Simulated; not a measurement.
Worked calculation: diffusion-limited precipitation (Ham) of oxygen in silicon, with curvature and internal gettering. Computed by a small Python program that keeps every step. Command: `OMP_NUM_THREADS=1 python calculate.py 3021403 3021404 out.jsonl oxyprecip walk`. One thread of a shared host (Intel(R) Xeon(R) Processor @ 2.30GHz), about 0.02 s of CPU time with the checks. Intermediate numbers are printed to about 7 digits and carried at full precision; extremes and crossings named in words are read from the listed rows.

N equal spheres grow from a supersaturated solution; each draws the steady flux of an isolated sphere, and the matrix concentration C falls as they grow.

Inputs (values chosen for the exercise, modelled on interstitial oxygen and iron in Czochralski silicon):
```
quantity,value,unit
oxygen concentration C0,5.3e+17,1/cm^3
solubility prefactor,8.4e+22,1/cm^3
solubility energy,1.52,eV
diffusion prefactor,0.13,cm^2/s
diffusion energy,2.52,eV
oxygen density in the precipitate C_p,4.6e+22,1/cm^3
interface energy gamma,0.57,J/m^2
precipitate density N,1.7e+10,1/cm^3
starting radius r0,2.2,nm
temperature T,1050,C
time t,8.6,h
metal diffusion prefactor,0.001,cm^2/s
metal diffusion energy,0.674,eV
gettering temperature T_g,400,C
```

Constants: k_B = 8.617333262e-05 eV/K; k_B = 1.380649e-23 J/K.

## Solubility, diffusivity and critical radius

C* and D are prefactor x exp(-energy/(k_B T)); S = C0/C*; capillary length l = 2 gamma/(C_p k_B T); critical radius r_c = l/ln S (strain ignored). Temperatures in kelvin are T(C) + 273.15.

solubility C* = 1.363686e+17 1/cm^3

diffusivity D = 3.276832e-11 cm^2/s

supersaturation S = 3.886525

capillary length l = 1.356609 nm

critical radius r_c = 0.9993321 nm

r0 is 2.20 times r_c, so the particles grow.

## Ham scales

Final radius without curvature: r_f = (r0^3 + 3 (C0 - C*)/(4 pi N C_p))^(1/3); time constant tau = 1/(4 pi N D r_f). Early law: r^2 = r0^2 + 2 D t (C0 - C*)/C_p.

final radius r_f = 49.34892 nm

time constant tau = 8.040943 h

radius from the early law = 41.72660 nm

## Growth for the time t

dr/dt = D (C - C* exp(l/r))/(C_p r), C = C0 - (4 pi/3) N C_p (r^3 - r0^3), integrated adaptively (tolerance 1e-10); oxygen precipitated = C0 - C, its share of the excess = (C0 - C)/(C0 - C*).

radius r = 37.02853 nm

oxygen precipitated = 1.662699e+17 1/cm^3

share of the excess precipitated = 0.4224000

t/tau = 1.07: depletion slows the growth.

## Full kinetics against the limiting laws

Share precipitated = (4 pi/3) N C_p (r^3 - r0^3)/(C0 - C*). Early law as above; Avrami form 1 - exp(-(2t/(3 tau))^(3/2)), which has the early slope for r0 = 0; late law 1 - share proportional to exp(-t/tau). Early-law shares above 1 are formal, as that law ignores depletion.

Course of precipitation:
```
t/tau,t (h),r (nm),"share, full","share, early law","share, Avrami"
0.03,0.24123,6.88192,2.623670e-03,3.171616e-03,2.824431e-03
0.10,0.80409,12.41199,1.582357e-02,1.789936e-02,1.706596e-02
0.20,1.60819,17.50094,4.451707e-02,4.968834e-02,4.752027e-02
0.40,3.21638,24.43469,1.213134e-01,1.391537e-01,1.286452e-01
0.70,5.62866,31.36980,2.567976e-01,3.207301e-01,2.729747e-01
1.00,8.04094,36.13472,3.925381e-01,5.466543e-01,4.197702e-01
1.50,12.06141,41.31175,5.866254e-01,1.002850e+00,6.321206e-01
2.00,16.08189,44.40797,7.286778e-01,1.542888e+00,7.855333e-01
3.00,24.12283,47.42045,8.872773e-01,2.832430e+00,9.408943e-01
4.00,32.16377,48.53418,9.512798e-01,4.359236e+00,9.871530e-01
```

The share grows as t^1.49 between the second and third rows (3/2 for negligible r0). The early law is within 10 % in 0 of the 10 rows. Between the last rows 1 - share decays at a rate 0.84/tau (1/tau in the late limit without curvature). The Avrami form gives 0.632 against 0.587 at 1.5 tau and 0.987 against 0.951 at 4 tau; its exponent keeps growing as t^(3/2), and it leaves out the curvature that keeps some oxygen in solution.

## Gettering of a fast metal

The precipitates act as perfect sinks: tau_g = 1/(4 pi N r D_m) with r after the time t, D_m = prefactor x exp(-energy/(k_B T_g)); mean spacing N^(-1/3).

metal diffusivity D_m = 8.992035e-09 cm^2/s

gettering time tau_g = 140.5875 s

mean spacing = 3.889111 um

Caution: one size class, no nucleation, no strain and no self-interstitials: real distributions coarsen, and the sinks work only while the metal is supersaturated.

Checks made by the program: integration without curvature against Ham's closed form (relative difference 2e-10).
